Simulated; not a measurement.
Double quantum well by finite differences: sweeps and comparisons. A value that a table varies takes the place of the one given here.

Finite differences on points z_i at the centres of cells of width h: H_ii = (c/h^2)(1/m_(i-1/2) + 1/m_(i+1/2)) + V_i, H_(i,i+1) = -(c/h^2)/m_(i+1/2), where m_(i+1/2) is the mean of the masses at the two points (the end values are repeated outwards), psi = 0 on the points beyond both ends, c = hbar^2/2m0. The field adds e F (z - z0) with z0 the middle of the structure; 1 kV/cm = 1e-5 eV/angstrom.

Constants: hbar^2/2m0 = 3.80998211 eV angstrom^2.

Inputs chosen for the exercise (near those of a GaAs well in AlAs, Gamma valley only: the X edge of AlAs, about 0.2 eV up, is left out; shifted at random, so the results belong to these values and not to a real crystal):
```
symbol  value                                                                                           unit      meaning
layers  ((30, 0.961, 0.155), (40, 0, 0.0685), (20, 0.961, 0.155), (50, 0, 0.0685), (30, 0.961, 0.155))            each layer: thickness in angstrom, band edge in eV, mass in m0
hf      0.625                                                                                           angstrom  cell width of the fine grid
Fs      (0, 50, 100, 150, 200, 250, 300)                                                                kV/cm     fields
F       0                                                                                               kV/cm     field along z
ws      (2.5, 5, 7.5, 10, 15, 20, 30)                                                                   angstrom  widths of the middle barrier
```

## Stark shift

Fine grid. Perturbation theory: dE1 = e F z_11 - beta (e F)^2 with beta = sum_j z_1j^2/(E_j - E_1) over the 13 next levels at zero field, z from z0.

Levels against field:
```
F (kV/cm)  E1 (eV)  E2 (eV)  dE1 (meV)  second order (meV)  <z - z0> (angstrom)  E2 - E1 (meV)
0           0.1048   0.1420       0.00                0.00                 29.9           37.3
50.0        0.1192   0.1250      14.38               14.74                 23.1            5.8
100         0.1066   0.1345       1.82               29.12                -35.3           27.9
150         0.0888   0.1488     -15.95               43.13                -35.7           60.0
200         0.0709   0.1629     -33.89               56.76                -36.0           92.0
250         0.0528   0.1768     -51.97               70.03                -36.3          124.0
300         0.0346   0.1905     -70.19               82.93                -36.6          155.9
```

z_11 = 29.86 angstrom
beta = 738.0 angstrom^2/eV

How do the results move?

The state sits +29.9 angstrom off the middle at zero field, so the shift starts linearly in F. At 300 kV/cm E1 has moved by -70.19 meV, where second order gives +82.93 meV; the two first part by more than 10 % at 100 kV/cm. The electron moves by -66.4 angstrom, against the rise of the potential. E2 - E1 has its smallest listed value inside the range; the ends are 37.3 and 155.9 meV.

## Order of mass and momentum

Fine grid. Hermitian kinetic operators m^a p m^b p m^a with 2a + b = -1: H_ii = (c/h^2) m_i^(2a) (m_(i-1/2)^b + m_(i+1/2)^b) + V_i, H_(i,i+1) = -(c/h^2) m_i^a m_(i+1)^a m_(i+1/2)^b; BenDaniel-Duke is a = 0. The halved form has H_ii = 2c/(h^2 m_i) + V_i and H_(i,i+1) = -(c/2h^2)(1/m_i + 1/m_(i+1)). The shifts are measured against BenDaniel-Duke; the last column repeats E1 with cells of hf/4.

Levels (eV):
```
operator                             E1       E2  E1 - E1(BDD) (meV)  E1 at hf/4
BenDaniel-Duke                   0.1048   0.1420                 0.0      0.1049
(1/m) p^2 + p^2 (1/m), halved   -0.1798  -0.1543              -284.5     -9.0003
m^(-1/2) p^2 m^(-1/2)            0.1487   0.2108                44.0      0.1488
m^(-1/4) p m^(-1/2) p m^(-1/4)   0.1274   0.1765                22.6      0.1276
one mass, the smallest           0.1268   0.1772                22.0      0.1269
```

What can be read from the table?

The three forms m^a p m^b p m^a span 44.0 meV in E1, 118 % of E2 - E1; they differ only at the mass steps (largest to smallest mass 2.26), where m^a psi is the continuous quantity. Dropping the mass step altogether moves E1 by +22.0 meV. Refining the grid moves the halved form by -8820.5 meV, against at most 0.18 meV for the other three: at an abrupt step it has no limit as the grid is refined.

## Middle barrier of the double well

Fine grid, zero field, the third layer set to each width in turn. kappa = sqrt(m (V - E)/c) in that layer at the mean of E1 and E2 of the last row.

Splitting:
```
width (angstrom)  E1 (eV)  E2 (eV)  E2 - E1 (meV)  ln(E2 - E1)
2.50               0.0733   0.1623          88.95        4.488
5.00               0.0896   0.1530          63.41        4.150
7.50               0.0980   0.1473          49.37        3.899
10.00              0.1019   0.1443          42.43        3.748
15.00              0.1044   0.1424          38.01        3.638
20.00              0.1048   0.1420          37.26        3.618
30.00              0.1049   0.1420          37.12        3.614
```

kappa = 0.1846 1/angstrom

What can be read from the table?

The splitting falls from 88.9 to 37.12 meV; the last slope of its logarithm is -0.0004 per angstrom, far from -kappa = -0.1846: the wells differ in width, so E2 - E1 levels off at the detuning of the two single-well levels.

Run: a small program, `OMP_NUM_THREADS=1 python calculate.py 1250090 1250091 out.jsonl`; Intel(R) Xeon(R) Processor @ 2.30GHz, one thread, shared host; about 0.04 s of CPU time with all checks.
